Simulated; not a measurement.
# From tunnel breakdown V_Z back to effective doping N

Model: band-to-band tunnelling and avalanche in a reverse-biased abrupt junction. Computed by a small Python program. Command: `OMP_NUM_THREADS=1 python calculate.py 3006817 3006818 out.jsonl zener inv`. One thread of a shared host (Intel(R) Xeon(R) Processor @ 2.30GHz), about 0.06 s of CPU time with the checks.

Direct Kane tunnelling in the local field (for indirect gaps the mass is an effective fit) and one ionisation coefficient for both carriers. N is the doping of the light side, or N_A N_D/(N_A + N_D) for the symmetric junction; the built-in voltage is taken as E_g/e.

Inputs (values chosen for the exercise, modelled on SiGe): band gap at 300 K, E_g = 0.894 eV; gap narrowing with temperature, -dE_g/dT = 0.28 meV/K; reduced tunnelling mass m_r = 0.13 m_0; permittivity eps = 13.5; ionisation prefactor a = 2.7e+06 1/cm; ionisation field at 300 K, b = 1.47e+06 V/cm; relative rise of b with temperature = 5.9 1e-4/K; current density that defines tunnel breakdown, J_0 = 10 A/cm^2; temperature T = 400 K.

Junction: symmetric.

Constants: eps_0 = 8.8541878128e-12 F/m; e = 1.602176634e-19 C; m_0 = 9.1093837015e-31 kg; hbar = 1.054571817e-34 J s.

Method:
- E_g(T) = E_g - (T - 300 K)(-dE_g/dT); b(T) = b [1 + (rise)(T - 300 K)]; w = sqrt(2 eps eps_0 (V_R + E_g/e)/(e N)); F_m = 2 (V_R + E_g/e)/w; the field falls linearly from F_m to 0 on both sides.
- Kane: G(F) = A F^2 exp(-B/F), A = e^2 sqrt(m_r)/(18 pi hbar^2 sqrt(E_g)), B = pi sqrt(m_r) E_g^(3/2)/(2 e hbar), SI units; J = e int G dx x V_R/(V_R + E_g/e), the last factor making J vanish at zero bias; int G dx = (w/F_m) int_0^F_m G dF by 64 Gauss-Legendre points.
- Avalanche: I = (w/F_m) int_0^F_m a exp(-b/F) dF by 64 Gauss-Legendre points, M = 1/(1 - I), breakdown at I = 1.
- V_Z solves J = J_0 and V_A solves I = 1; the lower one is the breakdown voltage; temperature coefficients by a central difference of +/- 10 K.

Task: A run gave the result below. Find the effective doping N, known to lie between 1.9e+18 and 5e+18 1/cm^3.

tunnel breakdown V_Z = 1.024414 V

Result:

Each step takes the trial c = (a f_b - b f_a)/(f_b - f_a), f being the result less the target and a, b, c the logarithms of the listed values; c replaces end b, the old b replaces a if the sign of f changed, and otherwise f_a is halved.

Scan of the range:
```
effective doping N (1/cm^3)  tunnel breakdown V_Z (V)
1.90e+18                                      1.80865
2.23e+18                                      1.47264
2.62e+18                                      1.18129
3.08e+18                                      0.93016
3.62e+18                                      0.71567
4.26e+18                                      0.53219
5.00e+18                                      0.38072
```

False position (Illinois rule, in the logarithm of the input) inside the bracket:
```
step        end a        end b        trial  tunnel breakdown V_Z (V)
1     2.62000e+18  3.08000e+18  2.89857e+18                   1.01990
2     2.62000e+18  2.89857e+18  2.88268e+18                   1.02829
3     2.89857e+18  2.88268e+18  2.89001e+18                   1.02441
4     2.88268e+18  2.89001e+18  2.89000e+18                   1.02441
5     2.88268e+18  2.89000e+18  2.89000e+18                   1.02441
6     2.89000e+18  2.89000e+18  2.89000e+18                   1.02441
```

Tunnel breakdown V_Z falls at every point of a 13-point scan of the range (every second point is shown), so one value fits; it is bracketed by 2.62e18 and 3.08e18. Answer: effective doping N = 2.890e18 1/cm^3.

Caution: V_A is below about 5 E_g/e, where the local law understates it, since it ignores the distance a carrier needs to reach the ionisation energy.
